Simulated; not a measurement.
# From one set of inputs to another, one input at a time

Model: sublimation growth of silicon carbide: vapour species, transport through an inert gas, growth rate and heat balance. Computed by a small Python program. Command: `OMP_NUM_THREADS=1 python calculate.py 3120145 3120146 out.jsonl pvt ladder`. One thread of a shared host (Intel(R) Xeon(R) Processor @ 2.30GHz), about 0.01 s of CPU time with the checks.

One-dimensional transport from source to seed; both surfaces are in equilibrium with SiC and carbon. Silicon is in excess in the vapour, so the carbon flux sets the growth. Molar volume of SiC 12.47 cm^3/mol; masses 28.09, 68.18 and 52.11 g/mol for Si, Si2C and SiC2.

The inputs printed are set A. Inputs not listed in the table keep their values of set A, so the rows need not describe a real material.

Inputs (values chosen for the exercise, of the order of those over SiC in contact with graphite):
```
quantity                             value      unit
A(Si)                                12.82         -
B(Si)                                27480         K
A(Si2C)                              14.93         -
B(Si2C)                              34160         K
A(SiC2)                              15.05         -
B(SiC2)                              34060         K
seed temperature T                    2280         K
source less seed temperature           140         K
gap L                                  4.4        cm
inert gas pressure p                  5300        Pa
diffusivity at 273 K and 1e5 Pa       0.13    cm^2/s
temperature exponent of D             1.69         -
sticking coefficient alpha            0.26         -
thermal conductivity of the crystal    0.2  W/(cm K)
heat released per mole of SiC          596    kJ/mol
boule length                             3        cm
```

Constants: k_B = 1.380649e-23 J/K; u = 1.6605390666e-27 kg; N_A = 6.02214076e+23 1/mol.

Method:
- log10(p_i/Pa) = A_i - B_i/T.
- D = D0 (T_m/273)^n (1e5/p) at the mean temperature T_m. Flux of species i: J_i = (p_source - p_seed)/(R_d + R_i), R_d = k_B T_m L/D, R_i = 2 sqrt(2 pi m_i k_B T_m)/alpha for the two surfaces. Growth rate = (J_Si2C + 2 J_SiC2) V_m/N_A.
- Excess silicon = (J_Si + 2 J_Si2C + J_SiC2)/(J_Si2C + 2 J_SiC2) - 1.
- The heat of growth q = rate x heat/V_m must flow back through the boule and raises its face by q h/k. With the back of the boule held at T, the face sits at T + x where x = q(T + x, dT - x) h/k; other heat flows are left out.

Each row keeps all changes above it:
```
input moved                                     from    to  growth rate (mm/h)  rate with self-heating (mm/h)  excess silicon per SiC grown
set A                                              -     -            0.010619                       0.010614                        0.9477
inert gas pressure p (Pa)                       5300  4600            0.012222                       0.012215                        0.9480
sticking coefficient alpha                      0.26     1            0.012294                       0.012287                        0.9464
boule length (cm)                                  3     2            0.012294                       0.012289                        0.9464
source less seed temperature (K)                 140    85            0.004715                       0.004713                        1.0648
thermal conductivity of the crystal (W/(cm K))   0.2  0.29            0.004715                       0.004714                        1.0648
seed temperature T (K)                          2280  2500            0.076688                       0.076321                        0.5607
gap L (cm)                                       4.4     4            0.084337                       0.083894                        0.5607
```

Which inputs carry the difference?

Growth rate goes from 0.0106 to 0.0843, a factor 7.94 in all. The largest single move comes from seed temperature T (a factor 16.3), and source less seed temperature works against it (a factor 0.384). Rate with self-heating goes from 0.0106 to 0.0839, a factor 7.90 in all. The largest single move comes from seed temperature T (a factor 16.2), and source less seed temperature works against it (a factor 0.384). Excess silicon per SiC grown goes from 0.948 to 0.561, a factor 0.592 in all. The largest single move comes from seed temperature T (a factor 0.527), and source less seed temperature works against it (a factor 1.13). The single moves hold for this order of the switches; the total does not depend on the order.

Extremes, crossings and ranges named in words are read from the listed rows.
